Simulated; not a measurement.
## Repeaters on a long line

k repeaters of size h (resistance R0/h, input and output capacitance h C0 each) cut the line into k parts: t = k [0.69 (R0/h)(c Lr/k + 2 h C0) + 0.38 r c (Lr/k)^2 + 0.69 r (Lr/k) h C0]. The best size is h = sqrt(R0 c/(r C0)) for any k. Switched capacitance c Lr + 2 k h C0.

Parameters, values chosen for the exercise: resistance of a unit repeater R0 = 29000 ohm; input capacitance of a unit repeater C0 = 0.05 fF; length of the long line Lr = 390 um.

r = 10.5921 ohm/um
c = 0.198416 fF/um

The same in every row: best h = 104.2.

Results:
```
k   t at best h (ps)  t at h/2 (ps)  capacitance at best h (fF)  capacitance at h/2 (fF)
1              153.2          160.6                       87.81                    82.59
2              94.45          101.9                       98.23                    87.81
6              61.96          69.39                       139.9                    108.7
8              60.90          68.33                       160.8                    119.1
11             62.76          70.19                       192.0                    134.7
16             69.32          76.75                       244.2                    160.8
23             81.01          88.44                       317.1                    197.3
```

Estimate the missing row, k = 4.

Computed row:
```
k  t at best h (ps)  t at h/2 (ps)  capacitance at best h (fF)  capacitance at h/2 (fF)
4             68.08          75.51                       119.1                    98.23
```

With this row back in the table: The delay goes from 153 through a minimum of 60.9 (at k = 8 among the rows listed) to 81.0 ps; the continuous optimum is k = Lr sqrt(0.38 r c/(1.38 R0 C0)) = 7.79. At the best row, halving their size costs 12.2 % in delay and saves 25.9 % of the switched capacitance.

A small program, about 0.01 s, one thread, Intel Xeon 2.30GHz (shared host): `OMP_NUM_THREADS=1 python calculate.py 2100004 2100005 out.jsonl`
